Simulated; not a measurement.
Sublimation growth of silicon carbide: vapour species, transport through an inert gas, growth rate and heat balance: one step, computed by a small program. Command: `OMP_NUM_THREADS=1 python calculate.py 3120326 3120327 out.jsonl pvt walk`. One thread of a shared host (Intel(R) Xeon(R) Processor @ 2.30GHz), about 0.01 s of CPU time with the checks.

One-dimensional transport from source to seed; both surfaces are in equilibrium with SiC and carbon. Silicon is in excess in the vapour, so the carbon flux sets the growth. Molar volume of SiC 12.47 cm^3/mol; masses 28.09, 68.18 and 52.11 g/mol for Si, Si2C and SiC2.

Question. Vapour at seed and source. log10(p_i/Pa) = A_i - B_i/T. Si/C = (p_Si + 2 p_Si2C + p_SiC2)/(p_Si2C + 2 p_SiC2); the carbon carried is p_Si2C + 2 p_SiC2.

Inputs (values chosen for the exercise, of the order of those over SiC in contact with graphite): A(Si) = 12.83; B(Si) = 27470 K; A(Si2C) = 14.89; B(Si2C) = 34220 K; A(SiC2) = 15.05; B(SiC2) = 34030 K; seed temperature T = 2590 K; source less seed temperature = 77 K; inert gas pressure p = 590 Pa.

Give: pressures at the seed; pressures at the source; Si/C in the vapour at the seed; total at the source; ratio of carbon carried, source over seed.

Answer.

pressures at the seed (Pa): Si 167.43, Si2C 47.60, SiC2 81.47

pressures at the source (Pa): Si 338.87, Si2C 114.58, SiC2 195.14

Si/C in the vapour at the seed = 1.6343

total at the source = 648.59 Pa

ratio of carbon carried, source over seed = 2.3978

Si is the main species at the seed. Caution: the vapour is not dilute in the inert gas, so convective (Stefan) flow, left out here, raises the flux.
